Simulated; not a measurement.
Crystal pulling from the melt: segregation, interface stability, heat balance and point-defect regime. Changing the pull rate V. Computed by a small Python program. Command: `OMP_NUM_THREADS=1 python calculate.py 3022216 3022217 out.jsonl pull sweep`. One thread of a shared host (Intel(R) Xeon(R) Processor @ 2.30GHz), about 0.04 s of CPU time with the checks.

A dilute solute; steady pulling with a flat interface unless it is found unstable.

Inputs (values chosen for the exercise, modelled on aluminium in silicon):
```
quantity                         value          unit
equilibrium coefficient k0      0.0021             -
initial melt concentration C0    2e+16        1/cm^3
diffusivity in the melt D      0.00025        cm^2/s
kinematic viscosity nu          0.0033        cm^2/s
crystal rotation                     2           rpm
gradient in the melt G_L           8.1          K/cm
solid conductivity k_S              24       W/(m K)
melt conductivity k_L             63.1       W/(m K)
latent heat per volume L          4270        J/cm^3
melting point T_m                 1685             K
interface energy gamma            0.32         J/m^2
frozen fraction g                  0.2             -
critical ratio xi_c               0.15  mm^2/(min K)
```

Loss from the melt surface: none.

Constants: k_B = 1.380649e-23 J/K.

Method:
- delta = 1.61 D^(1/3) nu^(1/6) omega^(-1/2), omega = 2 pi rpm/60; k_eff = k0/[k0 + (1 - k0) exp(-V delta/D)] (Burton, Prim and Slichter); the melt at the interface is enriched by k_eff/k0.
- Axial profile: C_s = k_eff C0 (1 - g)^(k_eff - 1); bulk melt C_L = C_s/k_eff. Usable fraction: the g at which C_s has changed by 30 % from its first value (0.99 at most).
- k_S G_S = k_L G_L + L V; the largest rate for this G_S, with G_L = 0, is k_S G_S/L. Voronkov: the crystal grows vacancy-rich if V/G_S > xi_c and interstitial-rich if below; at fixed G_L the neutral rate solves V = xi_c G_S(V).
- Liquidus slope per concentration (van 't Hoff): |m| = k_B T_m^2 (1 - k0)/L. Solute gradient at the interface: G_C = (V/D) C_s (1 - k0)/k0. Constitutional supercooling sets in when |m| G_C > G_L. Critical C_s from the equality.
- Mullins-Sekerka for a thick solute layer: a ripple of wave number w grows if S(w) = -Gam w^2 - G* + |m| G_C (w* - V/D)/(w* - (1 - k0) V/D) > 0, Gam = gamma T_m/L, G* = (k_S G_S + k_L G_L)/(k_S + k_L), w* = V/(2D) + sqrt((V/(2D))^2 + w^2).
- The critical C_s is that at which the maximum of S over w is zero.

One run for each value; columns: (1) pull rate V (mm/min); (2) k_eff; (3) V/G_S (mm^2/(min K)); (4) critical C_s (1/cm^3); (5) critical C_s, Mullins-Sekerka (1/cm^3); (6) gradient in the solid G_S (K/cm):
```
(1)        (2)      (3)         (4)         (5)     (6)
0.10  0.002223  0.04122  2.7910e+18  4.3266e+18   24.26
0.15  0.002287  0.05827  1.8607e+18  2.9785e+18   25.74
0.23  0.002394  0.08180  1.2135e+18  2.0406e+18   28.12
0.36  0.002577  0.11260  7.7529e+17  1.4056e+18   31.97
0.55  0.002871  0.14626  5.0746e+17  1.0175e+18   37.61
0.84  0.003386  0.18180  3.3227e+17  7.6368e+17   46.20
1.30  0.004396  0.21723  2.1470e+17  5.9333e+17   59.84
2.00  0.006538  0.24813  1.3955e+17  4.8447e+17   80.60
3.00  0.011504  0.27210  9.3035e+16  4.1712e+17  110.25
```

Describe and explain the trends.

Over the rows, k_eff rises from 0.00222 to 0.0115 (exponent d ln y / d ln x 0.070 between the first rows and 1.4 between the last); V/G_S (mm^2/(min K)) rises from 0.0412 to 0.272 (exponent d ln y / d ln x 0.85 between the first rows and 0.23 between the last); critical C_s (1/cm^3) falls from 2.79e18 to 9.30e16 (exponent d ln y / d ln x about -1.00 throughout). The exponent of critical C_s stays at -1: G_C is proportional to V. V/G_S grows more slowly than V because latent heat steepens G_S; its ceiling is k_S/L = 0.337 mm^2/(min K). It passes xi_c between 0.550 and 0.840 mm/min.

Caution (all rows): the onset wavelength exceeds the stirred boundary layer, so flow cuts off the solute field assumed in this theory.

Extremes, crossings and ranges named in words are read from the listed rows.
